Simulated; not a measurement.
From one set of inputs to another, one input at a time: interdiffusion of a quantum well during annealing: blurred potential and shift of the confined levels. Computed by a small Python program. Command: `OMP_NUM_THREADS=1 python calculate.py 3000342 3000343 out.jsonl qwi ladder`. One thread of a shared host (Intel(R) Xeon(R) Processor @ 2.30GHz), about 0.1 s of CPU time with the checks.

A square well of width w is blurred by Fick diffusion with a constant coefficient; band offsets are linear in composition, masses are uniform, and strain and excitons are ignored.

The inputs printed are set A. Set A is modelled on InGaAs in InP; the values taken over come from a set modelled on InGaAs in GaAs. Inputs not listed in the table keep their values of set A, so the rows need not describe a real material.

Inputs (values chosen for the exercise, modelled on InGaAs in InP): well width w = 4.4 nm; electron mass m_e = 0.041 m_0; hole mass m_h = 0.388 m_0; conduction offset V_c = 0.26 eV; valence offset V_v = 0.42 eV; prefactor D0 = 4.7 cm^2/s; activation energy E = 3.26 eV; anneal temperature T = 760 C; anneal time t = 44 s.

Constants: k_B = 8.617333262e-05 eV/K; hbar^2/(2 m_0) = 3.80998212 eV angstrom^2.

Method:
- D = D0 exp(-E/(k_B T)); L = sqrt(D t); share of well material at the centre erf(w/(4L)); 1 nm = 1e-7 cm.
- Temperatures in kelvin are T(C) + 273.15.
- With L = sqrt(D t) and the share at the centre erf(w/(4L)). After the anneal: V(z) = V {1 - (1/2)[erf((w/2 - z)/(2L)) + erf((w/2 + z)/(2L))]}, energies counted from the original well bottom. Finite differences on 3000 points over |z| < w/2 + 6L + 25 nm; shifts are taken against the same grid with cell-averaged square steps.
- Rise of the bottom = V (1 - share at the centre). Overlap = |<electron|hole>|^2.

Each row keeps all changes above it:
```
input moved                                              from         to  blue shift of the transition (meV)  shift of the electron level (meV)  share at the centre
set A                                                       -          -                             192.523                             44.502               0.6664
well width w (nm)                                         4.4        3.8                             210.033                             42.311               0.5963
hole mass m_h (m_0)                                     0.388      0.357                             208.773                             42.311               0.5963
conduction offset V_c (eV)                               0.26       0.15                             182.022                             15.559               0.5963
valence offset V_v (eV)                                  0.42      0.072                              34.647                             15.559               0.5963
prefactor D0 (cm^2/s) and activation energy E (eV)  4.7, 3.26  7.4, 3.39                              19.571                              8.587               0.8328
anneal time t (s)                                          44         18                               9.957                              4.354               0.9692
electron mass m_e (m_0)                                 0.041     0.0587                              11.677                              6.073               0.9692
```

Where does the difference come from?

Blue shift of the transition goes from 193 to 11.7, a factor 0.0607 in all. The largest single move comes from valence offset V_v (a factor 0.190). Shift of the electron level goes from 44.5 to 6.07, a factor 0.136 in all. The largest single move comes from conduction offset V_c (a factor 0.368), and electron mass m_e works against it (a factor 1.39). Share at the centre goes from 0.666 to 0.969, a factor 1.45 in all. The largest single move comes from prefactor D0 with activation energy E (a factor 1.40), and well width w works against it (a factor 0.895). The single moves hold for this order of the switches; the total does not depend on the order.

Extremes, crossings and ranges named in words are read from the listed rows.
